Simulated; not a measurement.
# Changing the pull rate V

Model: crystal pulling from the melt: segregation, interface stability, heat balance and point-defect regime. Computed by a small Python program. Command: `OMP_NUM_THREADS=1 python calculate.py 3011326 3011327 out.jsonl pull sweep`. One thread of a shared host (Intel(R) Xeon(R) Processor @ 2.30GHz), about 0.03 s of CPU time with the checks.

A dilute solute; steady pulling with a flat interface unless it is found unstable.

Inputs (values chosen for the exercise, modelled on germanium in silicon): equilibrium coefficient k0 = 0.32; initial melt concentration C0 = 1.2e+19 1/cm^3; diffusivity in the melt D = 0.00018 cm^2/s; kinematic viscosity nu = 0.0038 cm^2/s; crystal rotation = 8 rpm; gradient in the melt G_L = 7.6 K/cm; solid conductivity k_S = 21.9 W/(m K); melt conductivity k_L = 65.4 W/(m K); latent heat per volume L = 4300 J/cm^3; melting point T_m = 1685 K; interface energy gamma = 0.42 J/m^2; frozen fraction g = 0.82; critical ratio xi_c = 0.15 mm^2/(min K).

Loss from the melt surface: none.

Constants: k_B = 1.380649e-23 J/K.

Method:
- delta = 1.61 D^(1/3) nu^(1/6) omega^(-1/2), omega = 2 pi rpm/60; k_eff = k0/[k0 + (1 - k0) exp(-V delta/D)] (Burton, Prim and Slichter); the melt at the interface is enriched by k_eff/k0.
- Axial profile: C_s = k_eff C0 (1 - g)^(k_eff - 1); bulk melt C_L = C_s/k_eff. Usable fraction: the g at which C_s has changed by 30 % from its first value (0.99 at most).
- k_S G_S = k_L G_L + L V; the largest rate for this G_S, with G_L = 0, is k_S G_S/L. Voronkov: the crystal grows vacancy-rich if V/G_S > xi_c and interstitial-rich if below; at fixed G_L the neutral rate solves V = xi_c G_S(V).
- Liquidus slope per concentration (van 't Hoff): |m| = k_B T_m^2 (1 - k0)/L. Solute gradient at the interface: G_C = (V/D) C_s (1 - k0)/k0. Constitutional supercooling sets in when |m| G_C > G_L. Critical C_s from the equality.
- Mullins-Sekerka for a thick solute layer: a ripple of wave number w grows if S(w) = -Gam w^2 - G* + |m| G_C (w* - V/D)/(w* - (1 - k0) V/D) > 0, Gam = gamma T_m/L, G* = (k_S G_S + k_L G_L)/(k_S + k_L), w* = V/(2D) + sqrt((V/(2D))^2 + w^2).
- The critical C_s is that at which the maximum of S over w is zero.

One run for each value; columns: (1) pull rate V (mm/min); (2) k_eff; (3) V/G_S (mm^2/(min K)); (4) critical C_s (1/cm^3); (5) critical C_s, Mullins-Sekerka (1/cm^3); (6) gradient in the solid G_S (K/cm):
```
(1)       (2)      (3)         (4)         (5)     (6)
0.10  0.32796  0.03851  6.2310e+20  1.0102e+21   25.97
0.15  0.33197  0.05434  4.1540e+20  6.9807e+20   27.60
0.23  0.33845  0.07610  2.7091e+20  4.8075e+20   30.22
0.36  0.34910  0.10442  1.7308e+20  3.3351e+20   34.48
0.55  0.36494  0.13515  1.1329e+20  2.4347e+20   40.69
0.84  0.38969  0.16738  7.4178e+19  1.8461e+20   50.18
1.30  0.43008  0.19927  4.7930e+19  1.4521e+20   65.24
2.00  0.49319  0.22690  3.1155e+19  1.2019e+20   88.14
3.00  0.58323  0.24820  2.0770e+19  1.0493e+20  120.87
```

What does the table show, and why?

Over the rows, k_eff rises from 0.328 to 0.583 (exponent d ln y / d ln x 0.030 between the first rows and 0.41 between the last); V/G_S (mm^2/(min K)) rises from 0.0385 to 0.248 (exponent d ln y / d ln x 0.85 between the first rows and 0.22 between the last); critical C_s (1/cm^3) falls from 6.23e20 to 2.08e19 (exponent d ln y / d ln x about -1.0 throughout). The exponent of critical C_s stays at -1: G_C is proportional to V. V/G_S grows more slowly than V because latent heat steepens G_S; its ceiling is k_S/L = 0.306 mm^2/(min K). It passes xi_c between 0.550 and 0.840 mm/min.

Caution (rows 0.100, 0.150, 0.230, 0.360, 0.550, 0.840, 1.30): the onset wavelength exceeds the stirred boundary layer, so flow cuts off the solute field assumed in this theory.

Extremes, crossings and ranges named in words are read from the listed rows.
